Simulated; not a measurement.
From share of chlorine as HCl back to HCl per H2 in the feed y_h: gas equilibrium in the Si-H-Cl system over solid silicon: deposition, etching and selectivity. Computed by a small Python program. Command: `OMP_NUM_THREADS=1 python calculate.py 3019915 3019916 out.jsonl sicl inv`. One thread of a shared host (Intel(R) Xeon(R) Processor @ 2.30GHz), about 0.6 s of CPU time with the checks.

Ideal gas over pure silicon; species H2, HCl, SiCl4, SiHCl3, SiH2Cl2, SiCl2; Cl2 and SiH4 are negligible. Pressures in bar.

Inputs (values chosen for the exercise, modelled on the Si-H-Cl system):
```
quantity,value,unit
temperature T,1090,K
pressure p,0.3,bar
source per H2 in the feed y_s,0.0017,-
start: log10 p(HCl)/bar,-3,-
largest number of steps,60,-
```

Silicon source: SiH2Cl2.

dH of formation from Si, H2, Cl2 (kJ/mol): HCl -95.05, SiCl4 -663.4, SiHCl3 -496.9, SiH2Cl2 -326.7, SiCl2 -172

dS of formation (J/(mol K)): HCl 5.96, SiCl4 -125, SiHCl3 -102, SiH2Cl2 -92.3, SiCl2 36.5

Constants: R = 8.314462618 J/(mol K).

Method:
- Per H2: Cl = 2 y_s + y_h, H = 2 + 2 y_s + y_h, Si = y_s. Cl/H is conserved; Si/Cl is not.
- K_i = exp[-(dH_i - T dS_i)/(R T)]. Eliminating Cl2 with HCl, a species SiH_a Cl_c has p = K_i K_HCl^(-c) p(HCl)^c p(H2)^((a - c)/2) =: Q_i p(HCl)^c p(H2)^((a - c)/2).
- Two unknowns: for a trial p(HCl), p(H2) follows from the sum of pressures = p; the residual is r = log10[(sum c p)/(2 p(H2) + sum a p)] - log10(Cl/H), the sums running over all species with c chlorine and a hydrogen atoms, HCl included.
- Newton steps in log10 p(HCl) with a backward difference of 1e-6; where no p(H2) fits (a dash) the trial is lowered by 0.5 and later steps stay below it, by halving; the larger root for p(H2) is taken; stop at |r| < 1e-10.
- (Si/Cl) in equilibrium = sum of silicon species/(sum c p). Yield = 1 - (Si/Cl)eq/(Si/Cl)feed: positive for deposition, negative for etching. The feed is at the boundary when y_s/(Cl per H2) equals the equilibrium ratio.

Task: A run gave the result below. Find the HCl per H2 in the feed y_h, known to lie between 0.03 and 0.083.

share of chlorine as HCl = 0.2673764

Result:

Each step takes the trial c = (a f_b - b f_a)/(f_b - f_a), f being the result less the target and a, b, c the logarithms of the listed values; c replaces end b, the old b replaces a if the sign of f changed, and otherwise f_a is halved.

Scan of the range:
```
HCl per H2 in the feed y_h,share of chlorine as HCl
0.0300,0.335118
0.0355,0.305217
0.0421,0.276840
0.0499,0.250550
0.0591,0.226386
0.0701,0.204019
0.0830,0.183818
```

False position (Illinois rule, in the logarithm of the input) inside the bracket:
```
step,end a,end b,trial,share of chlorine as HCl
1,0.0421000,0.0499000,0.0447564,0.267144
2,0.0421000,0.0447564,0.0446285,0.267592
3,0.0447564,0.0446285,0.0446900,0.267376
4,0.0446285,0.0446900,0.0446900,0.267376
```

Share of chlorine as HCl falls at every point of a 13-point scan of the range (every second point is shown), so one value fits; it is bracketed by 0.0421 and 0.0499. Answer: HCl per H2 in the feed y_h = 0.04469.

Caution: at this temperature surface kinetics limit the rate, and the equilibrium yield only bounds the size of the real one.
